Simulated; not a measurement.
From one set of inputs to another, one input at a time: low-temperature mobility of a two-dimensional electron gas with static screening. Computed by a small Python program. Command: `OMP_NUM_THREADS=1 python calculate.py 3021281 3021282 out.jsonl twodeg ladder`. One thread of a shared host (Intel(R) Xeon(R) Processor @ 2.30GHz), about 0.05 s of CPU time with the checks.

One subband is filled, the gas is degenerate and scatters at the Fermi circle; one permittivity serves on both sides of the interface. All formulas are in SI units, masses times m_0. Piezoelectric and polar phonons are left out, and n_s is taken as set by a gate, independent of N_i.

The inputs printed are set A. Set A is modelled on a ZnO heterojunction; the values taken over come from a set modelled on a GaN heterojunction. Inputs not listed in the table keep their values of set A, so the rows need not describe a real material.

Inputs (values chosen for the exercise, modelled on a ZnO heterojunction):

| quantity | value | unit |
|---|---|---|
| in-plane mass m | 0.292 | m_0 |
| mass across the layer m_z | 0.306 | m_0 |
| permittivity eps | 8.42 | - |
| valley degeneracy g_v | 1 | - |
| sheet density n_s | 5.7e+12 | 1/cm^2 |
| depletion charge N_d | 8.8e+10 | 1/cm^2 |
| roughness height Delta | 0.22 | nm |
| correlation length Lambda | 1.6 | nm |
| remote charge density N_i | 6.2e+11 | 1/cm^2 |
| distance d of the charges from the interface | 2.3 | nm |
| density rho | 5610 | kg/m^3 |
| sound velocity v_l | 6440 | m/s |
| deformation potential D_A | 8.5 | eV |
| temperature T | 4.2 | K |

Wave function: Fang-Howard. Roughness spectrum: Gaussian.

Constants: m_0 = 9.1093837015e-31 kg; e = 1.602176634e-19 C; eps_0 = 8.8541878128e-12 F/m; hbar = 1.054571817e-34 J s; k_B = 1.380649e-23 J/K.

Method:
- k_F = sqrt(2 pi n_s/g_v); E_F = hbar^2 k_F^2/(2 m); q_TF = g_v m e^2/(2 pi eps eps_0 hbar^2); Fang-Howard parameter b = [12 m_z e^2 (N_d + 11 n_s/32)/(eps eps_0 hbar^2)]^(1/3), mean depth 3/b; effective field F = e (N_d + n_s/2)/(eps eps_0).
- Form factors with u = q/b: screening G(q) = [1 + 9u/8 + 3u^2/8]/(1 + u)^3, remote charge P(q) = exp(-q d)/(1 + u)^3. Dielectric function eps(q) = 1 + q_TF G(q)/q, with q = 2 k_F sin(theta/2).
- Roughness: <|U|^2> = (e F)^2 S(q), S = pi Delta^2 Lambda^2 exp(-q^2 Lambda^2/4).
- 1/tau_t = (m/(pi hbar^3)) int_0^pi (1 - cos theta) <|U|^2>/eps(q)^2 dtheta; the quantum rate 1/tau_q drops the factor (1 - cos theta); 200 Gauss-Legendre points in s with theta = pi s^2, s from 0 to 1; mu = e tau_t/m.
- Remote charges: <|U|^2> = N_i [e^2 P(q)/(2 eps eps_0 q)]^2.
- Unscreened deformation potential in equipartition: 1/tau = m D_A^2 k_B T I/(rho v_l^2 hbar^3), I = int |psi|^4 dz = 3 b/16 for the Fang-Howard function (used for both wave-function options); mu = e tau/m. Bloch-Grueneisen temperature T_BG = 2 hbar v_l k_F/k_B.
- At the Fermi circle the rates add, so 1/mu is the sum; sheet resistance 1/(n_s e mu); mean free path hbar k_F mu/e; the quantum time adds the rates 1/tau_q, with the isotropic acoustic rate e/(m mu).

Each row keeps all changes above it:

| input moved | from | to | roughness mobility (cm^2/(V s)) | remote-charge mobility (cm^2/(V s)) | Dingle ratio tau_t/tau_q |
|---|---|---|---|---|---|
| set A | - | - | 3043.1 | 8.6593e+04 | 1.5422 |
| distance d of the charges from the interface (nm) | 2.3 | 10 | 3043.1 | 2.1443e+06 | 1.0675 |
| temperature T (K) | 4.2 | 10 | 3043.1 | 2.1443e+06 | 1.0664 |
| mass across the layer m_z (m_0) | 0.306 | 0.204 | 2869.6 | 2.2235e+06 | 1.0514 |
| roughness height Delta (nm) | 0.22 | 0.51 | 534.0 | 2.2235e+06 | 0.8427 |
| sheet density n_s (1/cm^2) | 5.7e+12 | 2.7e+12 | 2126.5 | 7.7350e+05 | 0.9912 |
| depletion charge N_d (1/cm^2) | 8.8e+10 | 5.8e+10 | 2206.0 | 7.7619e+05 | 1.0010 |
| in-plane mass m (m_0) | 0.292 | 0.194 | 3744.7 | 8.6104e+05 | 1.2054 |

Roughness mobility goes from 3040 to 3740, a factor 1.23 in all. The largest single move comes from roughness height Delta (a factor 0.186), but it runs against the net change; the largest move in the direction of the net change is sheet density n_s (a factor 3.98). Remote-charge mobility goes from 86600 to 861000, a factor 9.94 in all. The largest single move comes from distance d of the charges from the interface (a factor 24.8), and sheet density n_s works against it (a factor 0.348). Dingle ratio tau_t/tau_q goes from 1.54 to 1.21, a factor 0.782 in all. The largest single move comes from distance d of the charges from the interface (a factor 0.692), and in-plane mass m works against it (a factor 1.20). The single moves hold for this order of the switches; the total does not depend on the order.

Caution (all rows): T is below the Bloch-Grueneisen temperature T_BG, so equipartition fails: the acoustic mobility is only a lower bound and the acoustic share of 1/mu is overstated.

Extremes, crossings and ranges named in words are read from the listed rows.
